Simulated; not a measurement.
# Worked calculation: thin film between two gates, subbands and threshold shift from confinement

Computed by a small program: `OMP_NUM_THREADS=1 python calculate.py 2350134 2350135 out.jsonl`, one thread of a shared Intel Xeon 2.30GHz, about 0.04 s for the whole run. Printed values are rounded.

Undoped body with a flat potential across it, hard walls, transport along x. One isotropic valley (g = 1, mx = my = mz = me). Non-parabolicity enters the subband edges through E (1 + al E) = gamma, so E = 2 gamma/(1 + sqrt(1 + 4 al gamma)); motion within a subband is taken as parabolic with the band-edge mass. Energies are counted from the bulk band edge.

Values chosen for this exercise; masses close to those of GaN: temperature T = 300 K; mass at the band edge me = 0.198 m0; non-parabolicity al = 0.2 1/eV; film thickness (along z) t = 5.5 nm; widening of the box by penetration into the insulator dl = 0.2 nm.

Constants: q = 1.602176634e-19 C, kB = 1.380649e-23 J/K, hbar = 1.054571817e-34 J s, m0 = 9.1093837015e-31 kg, Vt = kB T/q, hbar^2/(2 m0) = 0.0380998212 eV nm^2. Results are converted to the units shown.

Range of the model: Levels near or above 1 eV lie beyond real barriers and upper valleys; they are listed for the hard-wall model only.

## Lowest subbands

gamma = C (pi k/(t + dl))^2/mz, C = hbar^2/(2 m0). List the 5 lowest, labelled by quantum numbers, with degeneracy g and N_k: N_k = g sqrt(mx my) m0 kB T/(pi hbar^2).

```
subband	E_k (eV)	g	N_k (cm^-2)
1	0.0577853	1	2.13824e12
2	0.223796	1	2.13824e12
3	0.479998	1	2.13824e12
4	0.805488	1	2.13824e12
5	1.18193	1	2.13824e12
```

## Threshold shift

Each subband has N_k = g sqrt(mx my) m0 kB T/(pi hbar^2); without degeneracy n = exp(EF/Vt) sum N_k exp(-E_k/Vt). Classical value Nc times t, Nc = sum over valleys of 2 g (m m0 kB T/(2 pi hbar^2))^1.5 with m = (mx my mz)^(1/3). Threshold shift dVT = Vt ln(classical value/sum N_k exp(-E_k/Vt)). Use the subbands listed.

shares, subband 1 to 5 (%): 99.8376  0.1623  0.0000  0.0000  0.0000
sum N_k exp(-E_k/Vt) = 2.29093e11 cm^-2
Nc = 2.21090e18 cm^-3
classical value = 1.21600e12 cm^-2
dVT = 43.1519 mV

With all subbands dVT = 43.15 mV. The lowest edge lies at 57.8 meV; dVT is smaller than that, since sum N_k exp(-(E_k - E_1)/Vt) exceeds the classical value.
